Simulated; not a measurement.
Worked calculation: band-to-band tunnelling and avalanche in a reverse-biased abrupt junction. Computed by a small Python program that keeps every step. Command: `OMP_NUM_THREADS=1 python calculate.py 3017939 3017940 out.jsonl zener walk`. One thread of a shared host (Intel(R) Xeon(R) Processor @ 2.30GHz), about 0.01 s of CPU time with the checks. Intermediate numbers are printed to about 5 digits and carried at full precision; extremes and crossings named in words are read from the listed rows.

Direct Kane tunnelling in the local field (for indirect gaps the mass is an effective fit) and one ionisation coefficient for both carriers. N is the doping of the light side, or N_A N_D/(N_A + N_D) for the symmetric junction; the built-in voltage is taken as E_g/e.

Inputs (values chosen for the exercise, modelled on SiGe):
```
quantity                                               value    unit
band gap at 300 K, E_g                                 0.922      eV
gap narrowing with temperature, -dE_g/dT                0.27   meV/K
reduced tunnelling mass m_r                              0.1     m_0
permittivity eps                                        13.5       -
ionisation prefactor a                               2.7e+06    1/cm
ionisation field at 300 K, b                        1.54e+06    V/cm
relative rise of b with temperature                      8.8  1e-4/K
effective doping N                                   1.4e+17  1/cm^3
reverse bias V_R                                        0.63       V
current density that defines tunnel breakdown, J_0         1  A/cm^2
temperature T                                            350       K
```

Junction: one-sided.

Constants: eps_0 = 8.8541878128e-12 F/m; e = 1.602176634e-19 C; m_0 = 9.1093837015e-31 kg; hbar = 1.054571817e-34 J s.

## Junction at the given bias

E_g(T) = E_g - (T - 300 K)(-dE_g/dT); b(T) = b [1 + (rise)(T - 300 K)]; w = sqrt(2 eps eps_0 (V_R + E_g/e)/(e N)); F_m = 2 (V_R + E_g/e)/w; the field falls linearly from F_m to 0 across w.

E_g(T) = 0.9085 eV

depletion width w = 128.05 nm

peak field F_m = 0.24029 MV/cm

shortest tunnelling distance E_g/(e F_m) = 37.808 nm

## Kane coefficients and peak generation rate

Kane: G(F) = A F^2 exp(-B/F), A = e^2 sqrt(m_r)/(18 pi hbar^2 sqrt(E_g)), B = pi sqrt(m_r) E_g^(3/2)/(2 e hbar), SI units; J = e int G dx x V_R/(V_R + E_g/e), the last factor making J vanish at zero bias; int G dx = (w/F_m) int_0^F_m G dF by 64 Gauss-Legendre points.

A = 3.2290e+20 1/(cm s V^2)

B = 15.582 MV/cm

B/F_m = 64.847

G(F_m) = 1282.1 1/(cm^3 s)

Caution: V_R is below E_g/e, so the field drops by more than a quarter along the tunnelling path and the local Kane formula overestimates the current.

## Tunnel current and multiplication

Avalanche: I = (w/F_m) int_0^F_m a exp(-b/F) dF by 64 Gauss-Legendre points, M = 1/(1 - I), breakdown at I = 1.

tunnel current density = 1.5658e-23 A/cm^2

ionisation integral I = 0.0050563

The estimate e G(F_m) w (F_m/B) V_R/(V_R + E_g/e), which keeps only the region near the peak, gives 1.66e-23 A/cm^2.

## Which breakdown comes first?

V_Z solves J = J_0 and V_A solves I = 1; the lower one is the breakdown voltage; temperature coefficients by a central difference of +/- 10 K.

tunnel breakdown V_Z = 18.745 V

avalanche breakdown V_A = 7.4294 V

breakdown voltage = 7.4294 V

dV_Z/dT = -15.084 mV/K

dV_A/dT = 11.234 mV/K

Avalanche comes first, at 8.2 E_g/e. V_Z falls on heating because the gap shrinks, and V_A rises because carriers lose more energy to phonons.

## Against the doping

The formulas are those given above.

Breakdown:
```
N (1/cm^3)     V_Z (V)  V_A (V)  F_m at breakdown (MV/cm)       first
2.80e+15    7.0168e+02   107.88                   0.28576   avalanche
7.00e+15    3.0162e+02    55.54                   0.32545   avalanche
1.70e+16    1.3320e+02    29.81                   0.37418   avalanche
4.20e+16    5.7783e+01    16.17                   0.43854   avalanche
8.40e+16    3.0323e+01    10.28                   0.50197   avalanche
1.40e+17    1.8745e+01     7.43                   0.55940   avalanche
2.80e+17    9.6089e+00     4.84                   0.65696   avalanche
7.00e+17    3.7395e+00     2.82                   0.83639   avalanche
1.70e+18    1.2526e+00     1.74                   0.99242  tunnelling
```

The mechanism changes between 7.00e17 and 1.70e18 per cm^3. Across the table V_Z + E_g/e scales as N^-0.90 and V_A as N^-0.64: tunnelling needs a nearly fixed field, while avalanche in a thinner layer needs a higher one. Rows with V_A below about 5 E_g/e understate it, since the local law ignores the distance a carrier needs to reach the ionisation energy.

Checks made by the program: field integral against adaptive quadrature in x (relative difference 1e-10).
